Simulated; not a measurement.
Crystal pulling from the melt: segregation, interface stability, heat balance and point-defect regime. Inputs raised by 10 %, one at a time. Computed by a small Python program. Command: `OMP_NUM_THREADS=1 python calculate.py 3019372 3019373 out.jsonl pull sens`. One thread of a shared host (Intel(R) Xeon(R) Processor @ 2.30GHz), about 0.01 s of CPU time with the checks.

A dilute solute; steady pulling with a flat interface unless it is found unstable.

Inputs (values chosen for the exercise, modelled on carbon in silicon):
```
quantity                         value          unit
equilibrium coefficient k0       0.072             -
initial melt concentration C0  3.9e+17        1/cm^3
diffusivity in the melt D      0.00036        cm^2/s
kinematic viscosity nu          0.0028        cm^2/s
crystal rotation                    12           rpm
pull rate V                        0.8        mm/min
gradient in the melt G_L           4.3          K/cm
solid conductivity k_S            21.5       W/(m K)
melt conductivity k_L             59.7       W/(m K)
latent heat per volume L          4190        J/cm^3
melting point T_m                 1685             K
frozen fraction g                 0.88             -
critical ratio xi_c               0.13  mm^2/(min K)
```

Loss from the melt surface: none.

Constants: k_B = 1.380649e-23 J/K.

Method:
- delta = 1.61 D^(1/3) nu^(1/6) omega^(-1/2), omega = 2 pi rpm/60; k_eff = k0/[k0 + (1 - k0) exp(-V delta/D)] (Burton, Prim and Slichter); the melt at the interface is enriched by k_eff/k0.
- Axial profile: C_s = k_eff C0 (1 - g)^(k_eff - 1); bulk melt C_L = C_s/k_eff. Usable fraction: the g at which C_s has changed by 30 % from its first value (0.99 at most).
- k_S G_S = k_L G_L + L V; the largest rate for this G_S, with G_L = 0, is k_S G_S/L. Voronkov: the crystal grows vacancy-rich if V/G_S > xi_c and interstitial-rich if below; at fixed G_L the neutral rate solves V = xi_c G_S(V).
- Liquidus slope per concentration (van 't Hoff): |m| = k_B T_m^2 (1 - k0)/L. Solute gradient at the interface: G_C = (V/D) C_s (1 - k0)/k0. Constitutional supercooling sets in when |m| G_C > G_L. Critical C_s from the equality.

Runs:
```
input moved                            from        to    k_eff  critical C_s (1/cm^3)  V/G_S (mm^2/(min K))  gradient in the solid G_S (K/cm)
base run                                  -         -  0.08209              1.038e+19                0.2109                             37.92
diffusivity in the melt D (cm^2/s)  0.00036  0.000396  0.08143              1.141e+19                0.2109                             37.92
kinematic viscosity nu (cm^2/s)      0.0028   0.00308  0.08226              1.038e+19                0.2109                             37.92
crystal rotation (rpm)                   12      13.2  0.08159              1.038e+19                0.2109                             37.92
pull rate V (mm/min)                    0.8      0.88  0.08317              9.432e+18                0.2172                             40.52
gradient in the melt G_L (K/cm)         4.3      4.73  0.08209              1.141e+19                0.2045                             39.12
melt conductivity k_L (W/(m K))        59.7     65.67  0.08209              1.038e+19                0.2045                             39.12
frozen fraction g                      0.88     0.968  0.08209              1.038e+19                0.2109                             37.92
```

Exponents ln(y'/y) / ln(x'/x):
```
input                       k_eff  critical C_s   V/G_S  gradient in the solid G_S
diffusivity in the melt D  -0.084             1   0.000                      0.000
kinematic viscosity nu      0.022             0   0.000                      0.000
crystal rotation           -0.064             0   0.000                      0.000
pull rate V                 0.137            -1   0.305                      0.695
gradient in the melt G_L    0.000             1  -0.325                      0.325
melt conductivity k_L       0.000             0  -0.325                      0.325
frozen fraction g           0.000             0   0.000                      0.000
```

To which inputs is each result most sensitive?

Among the inputs moved here: k_eff answers most in size to pull rate V (exponent +0.137), next to diffusivity in the melt D (-0.084); its exponent is below 0.0005 for gradient in the melt G_L, melt conductivity k_L, frozen fraction g. Critical C_s answers most in size to diffusivity in the melt D (exponent +1.000), and about equally to pull rate V (-1.000), gradient in the melt G_L (+1.000); its exponent is below 0.0005 for kinematic viscosity nu, crystal rotation, melt conductivity k_L, frozen fraction g. Its exponent +1.000 in diffusivity in the melt D: G_C goes as 1/D. Its exponent -1.000 in pull rate V: G_C is proportional to V. V/G_S answers most in size to melt conductivity k_L (exponent -0.325), and about equally to gradient in the melt G_L (-0.325); its exponent is below 0.0005 for diffusivity in the melt D, kinematic viscosity nu, crystal rotation, frozen fraction g. Gradient in the solid G_S answers most in size to pull rate V (exponent +0.695), next to gradient in the melt G_L (+0.325); its exponent is below 0.0005 for diffusivity in the melt D, kinematic viscosity nu, crystal rotation, frozen fraction g.

Caution (all rows): carbon reaches its solubility in silicon, below 1e18 /cm^3, and precipitates as SiC before such limits matter.
